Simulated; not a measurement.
Virtual-crystal alloy A(1-x)B(x) in sp3s* tight binding, step by step. Values are carried at full precision from step to step, so a last printed digit may differ when a step is redone from the rounded ones.

Virtual crystal: a(x) = (1 - x) aA + x aB (Vegard); the six levels are averaged linearly; the seven couplings follow Harrison's rule, V(x) a(x)^2 = (1 - x) V_A aA^2 + x V_B aB^2. No spin-orbit coupling and no disorder. Gaps are measured from the top of the valence band at Gamma; the Delta value is the minimum on (kx,0,0) for kx from 0.5 to 1.

Values chosen for the exercise (A near a published set for AlAs, B for GaAs; such sets place X and L only to about 0.5 eV; not measured data):
- aA = 5.662 angstrom (lattice constant of A)
- aB = 5.658 angstrom (of B)
- pA = (-7.506, 0.981, -1.161, 3.595, 7.462, 6.706, -6.651, 1.879, 4.289, 5.127, 5.513, 4.532, 4.993) eV (order Esa, Epa, Esc, Epc, Exa, Exc, Vss, Vxx, Vxy, Vsapc, Vscpa, Vxapc, Vpaxc)
- pB = (-8.314, 1.043, -2.667, 3.67, 8.618, 6.745, -6.436, 1.957, 5.064, 4.481, 5.786, 4.824, 4.821) eV (the same for B)
- x = 0.53 (fraction of B)

## Parameters of the alloy

Form a(x) and the thirteen parameters.

a(x) = 5.6599 angstrom

parameters (eV): Esa -7.9342, Epa 1.0139, Esc -1.9592, Epc 3.6347, Exa 8.0747, Exc 6.7267, Vss -6.5371, Vxx 1.9203, Vxy 4.6995, Vsapc 4.7848, Vscpa 5.6576, Vxapc 4.6867, Vpaxc 4.9019

Against a plain linear average the 1/a^2 rule changes Vss by -0.1 meV and Vxy by -0.3 meV.

## Levels at Gamma

The parameters stand in the order Esa, Epa, Esc, Epc, Exa, Exc, Vss, Vxx, Vxy, Vsapc, Vscpa, Vxapc, Vpaxc. At k = 0 the s levels are the roots of [[Esa, Vss], [Vss, Esc]] and the p levels those of [[Epa, Vxx], [Vxx, Epc]]; the direct gap runs from the lower p root to the lower of the two upper roots.

s roots (eV): -12.1342  2.2407

p roots (eV): -0.0005  4.6491

direct gap = 2.2413 eV

The lowest empty level at Gamma is s-like.

## The Hamiltonian at X

sp3s* tight binding, nearest neighbours only: anion (a) at 0, cation (c) at a/4 (1,1,1), orbitals s, px, py, pz, s* on each; k in units of 2 pi/a. With phases e_j = exp(i (pi/2) k.n_j) for n = (1,1,1), (1,-1,-1), (-1,1,-1), (-1,-1,1): g0 = (e1+e2+e3+e4)/4, g1 = (e1+e2-e3-e4)/4, g2 = (e1-e2+e3-e4)/4, g3 = (e1-e2-e3+e4)/4. The diagonal holds the levels Esa, Epa, Exa (s*) and Esc, Epc, Exc. Anion-cation block: <sa|sc> = Vss g0; <sa|xc> = Vsapc g1; <xa|sc> = -Vscpa g1; <xa|xc> = Vxx g0; <xa|yc> = <ya|xc> = Vxy g3, <xa|zc> = <za|xc> = Vxy g2, <ya|zc> = <za|yc> = Vxy g1; <s*a|xc> = Vxapc g1; <xa|s*c> = -Vpaxc g1; y and z take g2 and g3 in place of g1; s-s* and s*-s* vanish.

k = (1,0,0); parameters in the order Esa, Epa, Esc, Epc, Exa, Exc, Vss, Vxx, Vxy, Vsapc, Vscpa, Vxapc, Vpaxc.

g0, g1, g2, g3: 0.0000  1.0000i  0.0000  0.0000

H (eV):
```
           sa       xa        ya        za       s*a        sc       xc       yc       zc       s*c
sa    -7.9342        0         0         0         0         0  4.7848i        0        0         0
xa          0   1.0139         0         0         0  -5.6576i        0        0        0  -4.9019i
ya          0        0    1.0139         0         0         0        0        0  4.6995i         0
za          0        0         0    1.0139         0         0        0  4.6995i        0         0
s*a         0        0         0         0    8.0747         0  4.6867i        0        0         0
sc          0  5.6576i         0         0         0   -1.9592        0        0        0         0
xc   -4.7848i        0         0         0  -4.6867i         0   3.6347        0        0         0
yc          0        0         0  -4.6995i         0         0        0   3.6347        0         0
zc          0        0  -4.6995i         0         0         0        0        0   3.6347         0
s*c         0  4.9019i         0         0         0         0        0        0        0    6.7267
```

## Levels at X

Diagonalise H; four bands are filled. The top of the valence band is the lower p root at Gamma.

levels (eV): -9.8085  -7.0364  -2.5545  -2.5545  2.1758  2.5018  7.2031  7.2031  10.3160  11.4080

gap from the valence top to X = 2.1763 eV

## The three valleys

The same at Gamma, along Delta and at L.

gaps (eV): Gamma 2.2413, Delta 2.1754, L 2.1728

position of the Delta minimum = 0.934 2 pi/a

In this model the alloy is indirect, with its lowest valley at L and the next 3 meV above. So small a spacing lies within the error of the model, so its order says little about the real alloy. The bowing from disorder and bond relaxation, left out here, lowers real gaps, by tenths of an eV in badly matched pairs.

## Checks

- Direct gap from the blocks against the full matrix: both 2.24127.

Computed by a small Python program: `OMP_NUM_THREADS=1 python calculate.py 1481168 1481169 out.jsonl` (the numbers bound the seed that draws the inputs); one thread of a shared host (Intel(R) Xeon(R) Processor @ 2.30GHz), about 0.07 s for the whole set of steps.
